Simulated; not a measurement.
Competing polymorphs of an oxide film: bulk, surface, grain-boundary, dopant and field terms: one step, computed by a small program.

Phases: monoclinic m (reference), polar orthorhombic o, tetragonal t. Free energies per formula unit (f.u.); 1 J/m^2 x angstrom^3/nm = 6.241509 meV.

Task: Free energies of the grain. Area per volume: A = 2/h + f_b/R (two free faces; the side wall 2/R is shared by two grains and carries f_b gamma); G = b + gamma Omega A.

Inputs (values chosen for the exercise, of the order of those of hafnia and zirconia):
```
quantity                                   value        unit
surface energy of m                         3.55       J/m^2
surface energy of o                         3.09       J/m^2
surface energy of t                         2.94       J/m^2
grain-boundary energy over surface energy   0.56           -
volume per formula unit Omega                 34  angstrom^3
film thickness h                             6.1          nm
grain radius R                                12          nm
temperature T                                300           K
```

Geometry: columnar grains in a film.

b (meV/f.u.): m 0.00, o 31.73, t 57.60

Give: area per volume A; G less G(m); G(o) - G(m); G(t) - G(o).

Result:

area per volume A = 0.37454 1/nm

G less G(m) (meV/f.u.): m 0.0000, o -4.8311, t 9.1168

G(o) - G(m) = -4.8311 meV/f.u.

G(t) - G(o) = 13.948 meV/f.u.

The lowest phase is o, by 4.8 meV/f.u. over m, whereas the bulk terms alone favour m. Caution: this is an equilibrium ranking; real films often keep the phase that nucleates first on cooling from t.

Cost: the run behind this took 0.02 s of wall time on one thread of Intel Xeon at 2.3 GHz. The host was shared, so the time is rough.
